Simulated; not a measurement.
Liquidus of a compound AB in a simple-solution melt, liquid-phase epitaxy and vapour pressures: one step, computed by a small program. Command: `OMP_NUM_THREADS=1 python calculate.py 3027709 3027710 out.jsonl liq35 walk`. One thread of a shared host (Intel(R) Xeon(R) Processor @ 2.30GHz), about 0.05 s of CPU time with the checks.

x is the atom fraction of B in the melt. The melt is a simple solution: R T ln gamma_B = W (1 - x)^2, R T ln gamma_A = W x^2, W = a + b T. The solid AB is stoichiometric.

Question. Vapour pressures and congruent evaporation. Liquidus (Vieland): f(x) = R T ln[4 x (1 - x)] + 2 W (1/2 - x)^2 + S_F (T_F - T) = 0. Over the A-rich liquidus: p_A = gamma_A (1 - x) exp(S_A/R - H_A/(R T)), p_B2 = [gamma_B x exp(S_B/R - H_B/(R T))]^2, in bar. Free evaporation is congruent while the A flux over this liquidus is at least the B flux; with A and B2 taken as equal in mass for the estimate, T_c solves p_A = 2 p_B2.

Inputs (values chosen for the exercise, modelled on InP for the melt):
```
quantity                                 value       unit
melting point T_F                         1335          K
entropy of fusion S_F                       57  J/(mol K)
interaction a                             19.4     kJ/mol
interaction slope b                      -16.7  J/(mol K)
saturation temperature T                  1076          K
heat of evaporation of A                   236     kJ/mol
entropy of evaporation of A                104  J/(mol K)
heat of evaporation of B as (1/2) B2       105     kJ/mol
entropy of evaporation of B as (1/2) B2   71.3  J/(mol K)
```

Constants: R = 8.314462618 J/(mol K).

Give: log10 p_A; log10 p_B2; congruent temperature T_c.

Answer.

log10 p_A = -6.045

log10 p_B2 = -5.272

congruent temperature T_c = 899.1 K

T is above T_c: in vacuum B leaves faster and droplets of A form unless a B flux is supplied.
